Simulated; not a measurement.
# The same raw energies corrected as if they came from other cell sizes

Model: formation energy of a charged point defect from supercell energies. Computed by a small Python program. Command: `OMP_NUM_THREADS=1 python calculate.py 3022640 3022641 out.jsonl formation sweep`. One thread of a shared host (Intel(R) Xeon(R) Processor @ 2.30GHz), about 0.01 s of CPU time with the checks.

The host is a compound AB. Making the defect adds n_A = 0, n_B = -1 atoms to the cell. All total energies are inputs. E_F is counted from the valence-band maximum (VBM); x = 0 is A-rich and x = 1 B-rich growth.

Inputs (values chosen for the exercise, with gap and screening modelled on GaAs): gap E_g = 1.41 eV; E_VBM of the host cell = 2.621 eV; potential alignment dV = -0.14 eV; dielectric constant eps = 12.4; mu_B of the pure element = -3.821 eV; formation enthalpy dH of AB = -0.838 eV; growth condition x = 0.8; Fermi level E_F = 0.857 eV; temperature T = 800 K; site density N_s = 1.9e+22 cm^-3.

Defect: vacancy of B. Supercell lattice: bcc.

charge states q: [2, 1, 0, -1, -2]

E(defect, q) - E(host), in the order of q (eV): [0.053, 3.099, 6.155, 9.658, 12.829]

Constants: e^2/(4 pi eps_0) = 14.39964548 eV angstrom; k_B = 8.617333262e-05 eV/K.

Method:
- dmu_A = x dH and dmu_B = (1 - x) dH, so that dmu_A + dmu_B = dH; mu = mu(element) + dmu.
- The reservoir term is sum n_i mu_i.
- Image-charge correction of a point charge in a neutralising background: E_corr = q^2 alpha e^2/(4 pi eps_0) / (2 eps L), alpha = 2.888462 for a bcc array with L the cube root of the volume.
- E_f(q, E_F) = [E(defect, q) - E(host)] - sum n_i mu_i + q (E_VBM + dV + E_F) + E_corr(q).
- eps(q/q-1) = E_f(q - 1, 0) - E_f(q, 0).
- E_f(q, E_F) = E_f(q, 0) + q E_F.
- c_q = N_s exp(-E_f(q, E_F)/k_B T), with all degeneracy factors one and no vibrational entropy.

One run for each value:
```
cell length L (angstrom)  level (+2/+1) (eV)  level (-1/-2) (eV)  lowest formation energy (eV)
8                                    -0.0639               1.319                        2.1664
11                                    0.1076               1.147                        2.1664
14                                    0.2056               1.049                        2.1664
17                                    0.2690               0.986                        2.1664
21                                    0.3254               0.930                        2.1664
24                                    0.3554               0.900                        2.1664
27                                    0.3787               0.876                        2.1664
30                                    0.3973               0.858                        2.1664
```

Over the rows, level (+2/+1) (eV) rises from -0.0639 to 0.397; level (-1/-2) (eV) falls from 1.32 to 0.858 (exponent d ln y / d ln x -0.44 between the first rows and -0.20 between the last); lowest formation energy (eV) does not change. The correction falls as 1/L, so the levels tend to their raw, aligned values.

Caution (rows 8.00, 11.0, 14.0, 17.0): the largest image-charge correction in these energies, q^2 alpha e^2/(8 pi eps_0 eps L) with alpha = 2.888462, exceeds a quarter of the gap; the point-charge term alone is then a rough estimate, usually too large for a charge that is spread out. Caution (rows 11.0, 14.0, 17.0, 21.0, 24.0, 27.0, 30.0): the one-electron levels are out of order (negative U): at least one middle charge state is skipped, and the transition past it moves two or more electrons at once.

Extremes, crossings and ranges named in words are read from the listed rows.
